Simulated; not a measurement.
# p-channel MOS with a buried SiGe layer: buried and surface channels, step by step

A small program, about 0.02 s, one thread, Intel Xeon 2.30GHz (shared host): `OMP_NUM_THREADS=1 python calculate.py 2042190 2042191 out.jsonl` Printed values are rounded.

Gate, insulator, undoped silicon cap (tc), undoped SiGe layer (tw), n-type body with full ionisation. One permittivity for all semiconductor layers. u is the upward band bending at the top of the SiGe layer, where the buried holes p2 sit as a sheet; the surface holes p1 sit at the insulator. Each sheet is one two-dimensional band: p = D Vt ln(1 + exp(eta)), D = m m0 q/(pi hbar^2). E0 = Eg - Vt ln(Nc/Nd) is the height of the Fermi level above the valence edge in the neutral body. Cox = eps0 eox/tox.

Values chosen for this exercise; band and dielectric values close to those of silicon:
- T = 300 K (temperature)
- Eg = 1.1 eV (band gap)
- eps_r = 11.7 (relative permittivity)
- Nc = 2.75e19 cm^-3 (conduction-band density of states at T)
- eox = 3.9 (relative permittivity of the gate insulator (close to silicon dioxide))
- tox = 1.4 nm (insulator thickness)
- Nd = 4.3e16 cm^-3 (donor density of the body below the channel)
- Vfb = 0.84 V (flat-band voltage)
- x = 0.47 (germanium fraction of the buried layer)
- kv = 0.75 eV (valence-band offset per unit of x)
- tc = 2.9 nm (silicon cap thickness)
- tw = 4.1 nm (thickness of the SiGe layer)
- m1 = 0.49 m0 (density-of-states mass of holes at the surface)
- m2 = 0.31 m0 (density-of-states mass of holes in the SiGe)
- u1 = 90 cm^2/(V s) (hole mobility at the surface)
- u2 = 230 cm^2/(V s) (hole mobility in the SiGe)
- Eq = 0.07 eV (quantisation energy, taken equal in both channels)
- Vg = -0.09 V (gate voltage)

Constants: q = 1.602176634e-19 C, kB = 1.380649e-23 J/K, hbar = 1.054571817e-34 J s, m0 = 9.1093837015e-31 kg, Vt = kB T/q, eps0 = 8.8541878128e-14 F/cm where lengths are in cm. Results are converted to the units shown.

Range of the model: Fixed quantisation energies and sheet charges are rough: real levels rise with the field, and thin caps let the two channels merge.

## Starting value

u = 0.68 V.

u at the start = 0.68 V

## Iteration 1: new u

Depletion below the SiGe: u - Vt = q Nd W^2/(2 eps0 eps_r) + q Nd W tw/(eps0 eps_r); N_dep = Nd W; eta2 = (u + kv x - Eq - E0)/Vt; us = u + q (N_dep + p2) tc/(eps0 eps_r); eta1 = (us - Eq - E0)/Vt; Vg = Vfb - us - q (N_dep + p1 + p2)/Cox. Newton step u(new) = u - (Vg(u) - Vg)/s, s = dVg/du by central differences over 1e-6 V.

W = 136.219 nm
N_dep = 5.85742e11 cm^-2
p2 = 4.75050e12 cm^-2
us = 0.919337 V
p1 = 2.04215e11 cm^-2
Vg(u) = -0.439228 V
s = -14.5597
u after iteration 1 = 0.656014 V

## Iteration 2: new u

As before.

W = 133.625 nm
N_dep = 5.74586e11 cm^-2
p2 = 2.69817e12 cm^-2
us = 0.802801 V
p1 = 2.29451e9 cm^-2
Vg(u) = -0.175538 V
s = -8.94439
u after iteration 2 = 0.646451 V

## Course of the iteration

Stop when the step is below 1e-10 V, or after 40 iterations.

Course of the iteration:

| iteration | u before the step (V) | step (V) |
|---|---|---|
| 1 | 0.68 | -0.0240 |
| 2 | 0.656014 | -9.56e-3 |
| 3 | 0.646451 | -8.38e-4 |
| 4 | 0.645613 | -6.43e-6 |
| 5 | 0.645606 | -3.77e-10 |
| 6 | 0.645606 | 0 |

Converged in 6 iterations.

## Hole sheets and mean mobility

converged u = 0.645606 V

Depletion below the SiGe: u - Vt = q Nd W^2/(2 eps0 eps_r) + q Nd W tw/(eps0 eps_r); N_dep = Nd W; eta2 = (u + kv x - Eq - E0)/Vt; us = u + q (N_dep + p2) tc/(eps0 eps_r); eta1 = (us - Eq - E0)/Vt; Vg = Vfb - us - q (N_dep + p1 + p2)/Cox. Share p2/(p1 + p2); mean mobility (u1 p1 + u2 p2)/(p1 + p2); field in the cap q (N_dep + p2)/(eps0 eps_r).

p2 = 2.01996e12 cm^-2
p1 = 4.69044e8 cm^-2
share in the SiGe = 99.9768 %
mean mobility = 229.967 cm^2/(V s)
field in the cap = 0.400511 MV/cm
drop across the cap = 0.116148 V

The drop across the cap is 0.329 of the offset kv x = 0.352 eV, so the surface is the shallower well for holes.
